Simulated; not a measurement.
# Charge stability of a double quantum dot, constant-interaction model with a charge sensor, step by step

A small program, `OMP_NUM_THREADS=1 python calculate.py 2470001 2470002 out.jsonl`; Intel Xeon 2.30GHz, shared host, one thread, about 0.01 s. Printed values are rounded.

Capacitance matrix C = [[C1, -Cm], [-Cm, C2]], C1 = G1 + X1 + Cm + L1, C2 = G2 + X2 + Cm + L2. Gate charges n1 = (G1 V1 + X1 V2)/q, n2 = (X2 V1 + G2 V2)/q. The state (N1, N2) has U = (1/2) d^T E d with d = (N1 - n1, N2 - n2) and E = q^2 C^(-1). Leads at 0 V; no tunnel coupling, spin or level spacing. The sensor reads s1 <N1> + s2 <N2>.

Inputs (values chosen for the exercise): gate 1 to dot 1 G1 = 9.1 aF; gate 2 to dot 2 G2 = 15 aF; gate 2 to dot 1 X1 = 1.5 aF; gate 1 to dot 2 X2 = 2 aF; between the dots Cm = 28 aF; dot 1 to leads and ground L1 = 34 aF; dot 2 to leads and ground L2 = 56 aF; sensor weight of dot 1 s1 = 0.78; sensor weight of dot 2 s2 = 0.44; temperature T = 1.2 K; voltage of gate 1 V1 = 23.1 mV; voltage of gate 2 V2 = 1.2 mV.

Constants: q = 1.602176634e-19 C, kB = 1.380649e-23 J/K, Vt = kB T/q. Results are converted to the units shown.

## Charging energies and lever arms

E = q^2 C^(-1) holds EC1, EC2 on the diagonal and ECm off it; the lever arms are A = C^(-1) [[G1, X1], [X2, G2]] (row: dot, column: gate).

C (aF):
```
      1    2
1  72.6  -28
2   -28  101
```

E (meV):
```
         1        2
1  2.47106  0.68505
2  0.68505  1.77623
```

lever arms (eV/V):
```
          1         2
1  0.148902  0.087271
2  0.061082  0.172709
```

gate charges: n1 1.32326, n2 0.40070

ECm is 32.7 % of the geometric mean of EC1 and EC2.

## Energies and occupation of the charge states

U for N1, N2 = 0, 1, 2; p is proportional to exp(-U/kB T), normalised over these nine states.

```
state  U (meV)         p
(0,0)  2.66928  0.000000
(0,1)  1.93915  0.000000
(0,2)  2.98526  0.000000
(1,0)  0.36045  0.362960
(1,1)  0.31537  0.561283
(1,2)  2.04652  0.000000
(2,0)  0.52267  0.075602
(2,1)  1.16264  0.000155
(2,2)  3.57884  0.000000
```

mean charges: <N1> 1.07576, <N2> 0.56144
sensor signal = 1.08612

The ground state is (1,1), 0.0451 meV (0.436 kB T) below (1,0).

## Triple points

The states (0,0), (1,0), (0,1) meet where E n = (EC1/2, EC2/2), and (1,1), (1,0), (0,1) where E n = (EC1/2 + ECm, EC2/2 + ECm); the gate voltages follow from n.

gate charges:
```
                      n1        n2
electron point  0.404651  0.343936
hole point      0.595349  0.656064
```

gate voltages (mV):
```
                     V1       V2
electron point  6.66537  2.78493
hole point      9.53641  5.73601
```

distance between the points = 4.11725 mV

The line between the two points is the (1,0)-(0,1) transition, where an electron moves from dot to dot.
